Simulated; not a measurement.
Ellingham lines: oxide stability, oxygen pressures, gas ratios and reactions at interfaces. Which input was changed? Computed by a small Python program. Command: `OMP_NUM_THREADS=1 python calculate.py 3026422 3026423 out.jsonl elling which`. One thread of a shared host (Intel(R) Xeon(R) Processor @ 2.30GHz), about 0.03 s of CPU time with the checks.

dG = dH - T dS with constant dH and dS, pure solids at unit activity unless said otherwise, pressures in bar. The gas reaction is 2 H2 + O2 -> 2 H2O. Melting, changes of phase, lower oxides and carbides, which would bend or add lines, are left out.

Inputs (values chosen for the exercise, modelled on Cu2O (oxide 1) and SiO2 (oxide 2)):

| quantity | value | unit |
|---|---|---|
| dH of oxide 1 | -335.7 | kJ/mol O2 |
| dS of oxide 1 | -140 | J/(mol K) |
| dH of oxide 2 | -914.2 | kJ/mol O2 |
| dS of oxide 2 | -176 | J/(mol K) |
| dH of the gas reaction | -492 | kJ/mol O2 |
| dS of the gas reaction | -110 | J/(mol K) |
| metal atoms per O2 in oxide 1, n | 4 | - |
| activity of metal 1 in an alloy | 0.018 | - |
| temperature T | 1350 | K |
| gas ratio supplied, reducing over oxidising | 270000 | - |
| dH of 2 C + O2 -> 2 CO | -223 | kJ/mol O2 |
| dS of 2 C + O2 -> 2 CO | 175 | J/(mol K) |

Reactions per mole of O2: 4 Cu + O2 -> oxide 1; Si + O2 -> oxide 2. Gas buffer: H2/H2O.

Constants: R = 8.314462618 J/(mol K).

Method:
- dG = dH - T dS; metal and oxide coexist at log10 p(O2) = dG/(R T ln 10).
- Metal 2 + oxide 1 -> metal 1 + oxide 2 has dG_x = dG_2 - dG_1 per mole of O2 moved. With metal 1 dissolved at activity a the reaction gains n R T ln a; it is at equilibrium for log10 a* = -dG_x/(n R T ln 10). The lines cross at T_x = (dH_2 - dH_1)/(dS_2 - dS_1).
- log10 p(O2) of the gas = dG_gas/(R T ln 10) - 2 log10(ratio); an oxide is in equilibrium with the ratio log10 r* = (dG_gas - dG_oxide)/(2 R T ln 10).
- With r* the gas ratio in equilibrium with oxide 1 (a higher ratio reduces it), r* = ratio at T_r = (dH_gas - dH_1)/(dS_gas - dS_1 + 2 R ln ratio), given only if between 300 and 2500 K. Carbon reduces oxide 1 at 1 bar of CO above T_C = (dH_C - dH_1)/(dS_C - dS_1); log10 p(CO) at T = (dG_1 - dG_C)/(2 R T ln 10).

Problem. One of these inputs alone was changed, within the range given: dH of oxide 1 (-671.4 to -167.8); dS of oxide 1 (-280 to -70); dS of oxide 2 (-352 to -88); activity of metal 1 in an alloy (0.009 to 0.036). Which one, and to what value?

Results:

| run | T_C (K) | dG_x, pure metals (kJ/mol O2) | log10 r* of oxide 2 |
|---|---|---|---|
| before | 357.7778 | -529.90 | 6.444081 |
| after | 383.3333 | -501.55 | 6.444081 |

Solution.

Each candidate set to reproduce T_C, and what it then gives:

| candidate | range searched | value needed | dG_x, pure metals (kJ/mol O2) | log10 r* of oxide 2 |
|---|---|---|---|---|
| dH of oxide 1 (kJ/mol O2) | -671.4 to -167.8 | -343.7 | -521.85 | 6.4441 |
| dS of oxide 1 (J/(mol K)) | -280 to -70 | -119.0 | -501.55 | 6.4441 |
| dS of oxide 2 (J/(mol K)) | -352 to -88 | no effect | - | - |
| activity of metal 1 in an alloy | 0.009 to 0.036 | no effect | - | - |

Only dS of oxide 1 fits every result: it went from -140 to -119 J/(mol K). The next best candidate, dH of oxide 1, misses one result by 4.0 %.
